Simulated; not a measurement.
Comparisons within one model: virtual-crystal alloy A(1-x)B(x) in sp3s* tight binding. A value that a table varies takes the place of the one given here.

sp3s* tight binding, nearest neighbours only: anion (a) at 0, cation (c) at a/4 (1,1,1), orbitals s, px, py, pz, s* on each; k in units of 2 pi/a. With phases e_j = exp(i (pi/2) k.n_j) for n = (1,1,1), (1,-1,-1), (-1,1,-1), (-1,-1,1): g0 = (e1+e2+e3+e4)/4, g1 = (e1+e2-e3-e4)/4, g2 = (e1-e2+e3-e4)/4, g3 = (e1-e2-e3+e4)/4. The diagonal holds the levels Esa, Epa, Exa (s*) and Esc, Epc, Exc. Anion-cation block: <sa|sc> = Vss g0; <sa|xc> = Vsapc g1; <xa|sc> = -Vscpa g1; <xa|xc> = Vxx g0; <xa|yc> = <ya|xc> = Vxy g3, <xa|zc> = <za|xc> = Vxy g2, <ya|zc> = <za|yc> = Vxy g1; <s*a|xc> = Vxapc g1; <xa|s*c> = -Vpaxc g1; y and z take g2 and g3 in place of g1; s-s* and s*-s* vanish.

Virtual crystal: a(x) = (1 - x) aA + x aB (Vegard); the six levels are averaged linearly; the seven couplings follow Harrison's rule, V(x) a(x)^2 = (1 - x) V_A aA^2 + x V_B aB^2. No spin-orbit coupling and no disorder. Gaps are measured from the top of the valence band at Gamma; the Delta value is the minimum on (kx,0,0) for kx from 0.5 to 1.

Values chosen for the exercise (A near a published set for AlAs, B for InAs; such sets place X and L only to about 0.5 eV; shifted at random, so the results belong to these values and not to a real crystal):
- aA = 5.666 angstrom (lattice constant of A)
- aB = 6.056 angstrom (of B)
- pA = (-7.497, 0.983, -1.159, 3.592, 7.457, 6.718, -6.638, 1.872, 4.286, 5.11, 5.485, 4.535, 4.995) eV (order Esa, Epa, Esc, Epc, Exa, Exc, Vss, Vxx, Vxy, Vsapc, Vscpa, Vxapc, Vpaxc)
- pB = (-9.564, 0.912, -2.716, 3.721, 7.432, 6.757, -5.587, 1.841, 4.483, 3.043, 5.424, 3.368, 3.922) eV (the same for B)
- x = 0.41 (fraction of B)

## Gaps across the alloy

Bowing b from E(x) = (1 - x) E(0) + x E(1) - b x (1 - x), taken at x = 0.5.

Gaps (eV):
```
x      a (angstrom)   Gamma   Delta       L
0.000        5.6660  3.0218  2.2482  2.6658
0.125        5.7148  2.6803  2.2455  2.4811
0.250        5.7635  2.3434  2.2278  2.3016
0.375        5.8122  2.0110  2.2168  2.1278
0.500        5.8610  1.6829  2.2152  1.9603
0.625        5.9097  1.3590  2.2227  1.7996
0.750        5.9585  1.0393  2.2385  1.6459
0.875        6.0072  0.7236  2.2622  1.4994
1.000        6.0560  0.4118  2.2932  1.3603
```

bowing (eV): Gamma 0.136, Delta 0.222, L 0.211

What does this show, and why?

The lowest valley changes from the Delta line to Gamma near x = 0.29 (linear estimate between rows). The bowing is +0.136 (Gamma), +0.222 (Delta) and +0.211 eV (L); a positive value means that the gap sags below the straight line. The virtual crystal leaves out the part of the bowing that comes from disorder and bond relaxation, and this model places the Delta and L valleys only roughly, so crossings, or their absence, can differ from those of the real alloy.

## Two ways to average the couplings

The gaps with the 1/a^2 rule and with a plain linear average of all thirteen parameters.

Gaps (eV):
```
x      Gamma   Delta       L  Gamma, linear  Delta, linear  L, linear
0.10  2.7483  2.2474  2.5177         2.7574         2.2461     2.5233
0.25  2.3434  2.2278  2.3016         2.3621         2.2277     2.3127
0.50  1.6829  2.2152  1.9603         1.7069         2.2124     1.9741
0.75  1.0393  2.2385  1.6459         1.0566         2.2342     1.6552
0.90  0.6609  2.2679  1.4710         0.6691         2.2652     1.4751
```

How do the results move?

At x = 0.5 the two rules differ by -24.0 (Gamma), +2.9 (Delta) and -13.7 meV (L), with lattice constants 6.88 % apart: in terms of bowing, b = 4 times the sag at x = 0.5, the rule adds +0.096, -0.012 and +0.055 eV. The ends x = 0 and 1 are the same under both rules.

## Composition and lattice constants

Gaps of the alloy. Each row changes one parameter from the base and keeps the others.

Results:
```
case                 gap Gamma (eV)  gap Delta (eV)  gap L (eV)  kx of the Delta minimum
base                         1.9187          2.2154      2.0802                    1.000
x = 0.36                     2.0506          2.2176      2.1483                    1.000
aA = 5.553 angstrom          1.9144          2.2160      2.0774                    1.000
aB = 6.177 angstrom          1.9145          2.2160      2.0774                    1.000
```

How do the results move?

The largest shifts from the base row, up to three for each result and ties (the steps differ in size, so this ranks the rows, not the parameters). gap Gamma (eV): x +0.1320, aA -0.0042, aB -0.0042. gap Delta (eV): x +0.0022, aA +0.0005, aB +0.0005. gap L (eV): x +0.0681, aA -0.0028, aB -0.0028. kx of the Delta minimum: unchanged at the printed digits by x, aA and aB. The lattice constants enter only through the weights of the couplings. L and Delta lie within 0.15 eV, closer than these parameter sets can order them.

Computed by a small Python program: `OMP_NUM_THREADS=1 python calculate.py 1480417 1480418 out.jsonl` (the numbers bound the seed that draws the inputs); one thread of a shared host (Intel(R) Xeon(R) Processor @ 2.30GHz), about 0.09 s for the whole set of steps.
